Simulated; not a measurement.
# p-channel MOS with a buried SiGe layer: buried and surface channels, step by step

Computed by a small program: `OMP_NUM_THREADS=1 python calculate.py 2042024 2042025 out.jsonl`, one thread of a shared Intel Xeon 2.30GHz, about 0.02 s for the whole run. Printed values are rounded.

Gate, insulator, undoped silicon cap (tc), undoped SiGe layer (tw), n-type body with full ionisation. One permittivity for all semiconductor layers. u is the upward band bending at the top of the SiGe layer, where the buried holes p2 sit as a sheet; the surface holes p1 sit at the insulator. Each sheet is one two-dimensional band: p = D Vt ln(1 + exp(eta)), D = m m0 q/(pi hbar^2). E0 = Eg - Vt ln(Nc/Nd) is the height of the Fermi level above the valence edge in the neutral body. Cox = eps0 eox/tox.

Parameters, values chosen for the exercise; band and dielectric values close to those of silicon: temperature T = 200 K; band gap Eg = 1.12 eV; relative permittivity eps_r = 11.8; conduction-band density of states at T Nc = 1.53e19 cm^-3; relative permittivity of the gate insulator (close to hafnium oxide) eox = 21.7; insulator thickness tox = 13 nm; donor density of the body below the channel Nd = 4.8e17 cm^-3; flat-band voltage Vfb = 0.8 V; germanium fraction of the buried layer x = 0.19; valence-band offset per unit of x kv = 0.71 eV; silicon cap thickness tc = 5.8 nm; thickness of the SiGe layer tw = 8.4 nm; density-of-states mass of holes at the surface m1 = 0.59 m0; density-of-states mass of holes in the SiGe m2 = 0.35 m0; hole mobility at the surface u1 = 65 cm^2/(V s); hole mobility in the SiGe u2 = 320 cm^2/(V s); quantisation energy, taken equal in both channels Eq = 0.06 eV; gate voltage Vg = -1.49 V.

Constants: q = 1.602176634e-19 C, kB = 1.380649e-23 J/K, hbar = 1.054571817e-34 J s, m0 = 9.1093837015e-31 kg, Vt = kB T/q, eps0 = 8.8541878128e-14 F/cm where lengths are in cm. Results are converted to the units shown.

Range of the model: Fixed quantisation energies and sheet charges are rough: real levels rise with the field, and thin caps let the two channels merge.

## Starting value

u = 0.93 V.

u at the start = 0.93 V

## Iteration 1: new u

Depletion below the SiGe: u - Vt = q Nd W^2/(2 eps0 eps_r) + q Nd W tw/(eps0 eps_r); N_dep = Nd W; eta2 = (u + kv x - Eq - E0)/Vt; us = u + q (N_dep + p2) tc/(eps0 eps_r); eta1 = (us - Eq - E0)/Vt; Vg = Vfb - us - q (N_dep + p1 + p2)/Cox. Newton step u(new) = u - (Vg(u) - Vg)/s, s = dVg/du by central differences over 1e-6 V.

W = 42.10401 nm
N_dep = 2.020992e12 cm^-2
p2 = 9.905174e10 cm^-2
us = 1.118561 V
p1 = 2.731121e12 cm^-2
Vg(u) = -0.8444469 V
s = -22.84501
u after iteration 1 = 0.9582579 V

## Iteration 2: new u

As before.

W = 42.85851 nm
N_dep = 2.057208e12 cm^-2
p2 = 4.732334e11 cm^-2
us = 1.183321 V
p1 = 1.563170e13 cm^-2
Vg(u) = -2.352170 V
s = -93.16974
u after iteration 2 = 0.9490042 V

## Course of the iteration

Stop when the step is below 1e-10 V, or after 40 iterations.

Course of the iteration:
```
iteration  u before the step (V)   step (V)
1                           0.93     0.0283
2                      0.9582579   -9.25e-3
3                      0.9490042   -2.15e-3
4                      0.9468497   -1.12e-4
5                      0.9467381   -2.91e-7
6                      0.9467379  -1.97e-12
```

Converged in 6 iterations.

## Hole sheets and mean mobility

converged u = 0.9467379 V

Depletion below the SiGe: u - Vt = q Nd W^2/(2 eps0 eps_r) + q Nd W tw/(eps0 eps_r); N_dep = Nd W; eta2 = (u + kv x - Eq - E0)/Vt; us = u + q (N_dep + p2) tc/(eps0 eps_r); eta1 = (us - Eq - E0)/Vt; Vg = Vfb - us - q (N_dep + p1 + p2)/Cox. Share p2/(p1 + p2); mean mobility (u1 p1 + u2 p2)/(p1 + p2); field in the cap q (N_dep + p2)/(eps0 eps_r).

p2 = 2.536081e11 cm^-2
p1 = 8.211250e12 cm^-2
share in the SiGe = 2.996011 %
mean mobility = 72.63983 cm^2/(V s)
field in the cap = 0.3521062 MV/cm
drop across the cap = 0.2042216 V

The drop across the cap is 1.51 of the offset kv x = 0.135 eV, so the surface is the deeper well for holes.
